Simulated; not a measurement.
# Inputs raised by 2 %, one at a time

Model: time-domain thermoreflectance: layered heat flow under a modulated pulse train, and what the signal ratio measures. Computed by a small Python program. Command: `OMP_NUM_THREADS=1 python calculate.py 3110166 3110167 out.jsonl tdtr sens`. One thread of a shared host (Intel(R) Xeon(R) Processor @ 2.30GHz), about 0.2 s of CPU time with the checks.

Pulses repeat at 80 MHz; heat is laid down at the surface, all layers are isotropic.

Inputs (values chosen for the exercise, modelled on aluminium on 4H-SiC): metal thickness d = 110 nm; metal conductivity = 170 W/(m K); metal heat capacity = 2.42 MJ/(m^3 K); boundary conductance G under the metal = 260 MW/(m^2 K); substrate conductivity kappa = 311 W/(m K); substrate heat capacity C = 2.19 MJ/(m^3 K); modulation frequency f = 10 MHz; spot radius w (1/e^2, pump and probe) = 6.5 micrometre; delay t = 1700 ps.

Stack: metal, substrate.

Method:
- For radial wave number k and angular frequency W each layer has u = sqrt(4 pi^2 k^2 + i W C/kappa) and gamma = kappa u. Surface impedance from below: Z = 1/gamma for the substrate; a layer of thickness L maps Z to (Z + tanh(u L)/gamma)/(1 + gamma Z tanh(u L)); a boundary adds 1/G.
- Response per absorbed watt H(W) = 2 pi int_0^(2/w) Z(k, W) exp(-pi^2 k^2 w^2) k dk by 20 Gauss-Legendre points.
- Signal: X + iY = sum_(m = -M..M) H(2 pi (f + m f_r)) exp(i 2 pi m f_r t) exp(-pi (m/M)^2 x 4), f_r = 80 MHz, M = 4000, with H(-W) the complex conjugate of H(W); V_in = X, V_out = Y, ratio = -V_in/V_out.

Runs:
```
input moved                                          from      to  ratio -V_in/V_out  V_in (K/mW)  V_out (K/mW)  phase of H(2 pi f) (degrees)
base run                                                -       -             3.5535      0.11642     -0.032761                       -26.736
metal thickness d (nm)                                110   112.2             3.5529      0.11663     -0.032828                       -26.828
boundary conductance G under the metal (MW/(m^2 K))   260   265.2             3.5282      0.11488     -0.032560                       -26.844
substrate conductivity kappa (W/(m K))                311  317.22             3.5751      0.11611     -0.032478                       -26.557
substrate heat capacity C (MJ/(m^3 K))               2.19  2.2338             3.5630      0.11605     -0.032572                       -26.660
modulation frequency f (MHz)                           10    10.2             3.5438      0.11608     -0.032757                       -26.785
spot radius w (1/e^2, pump and probe) (micrometre)    6.5    6.63             3.5404      0.11188     -0.031601                       -26.849
delay t (ps)                                         1700    1734             3.4892      0.11428     -0.032752                       -26.736
```

Exponents ln(y'/y) / ln(x'/x):
```
input                                   ratio -V_in/V_out    V_in   V_out  phase of H(2 pi f)
metal thickness d                                  -0.009   0.094   0.103               0.172
boundary conductance G under the metal             -0.361  -0.673  -0.312               0.202
substrate conductivity kappa                        0.305  -0.133  -0.438              -0.340
substrate heat capacity C                           0.134  -0.159  -0.293              -0.145
modulation frequency f                             -0.138  -0.145  -0.007               0.093
spot radius w (1/e^2, pump and probe)              -0.186  -2.007  -1.821               0.213
delay t                                            -0.921  -0.935  -0.013               0.000
```

Among the inputs moved here: ratio -V_in/V_out answers most in size to delay t (exponent -0.921), next to boundary conductance G under the metal (-0.361). V_in answers most in size to spot radius w (1/e^2, pump and probe) (exponent -2.007), next to delay t (-0.935). Its exponent -2.007 in spot radius w (1/e^2, pump and probe): one-dimensional flow, power over area. V_out answers most in size to spot radius w (1/e^2, pump and probe) (exponent -1.821), next to substrate conductivity kappa (-0.438). Phase of H(2 pi f) answers most in size to substrate conductivity kappa (exponent -0.340), next to spot radius w (1/e^2, pump and probe) (+0.213); its exponent is below 0.0005 for delay t.
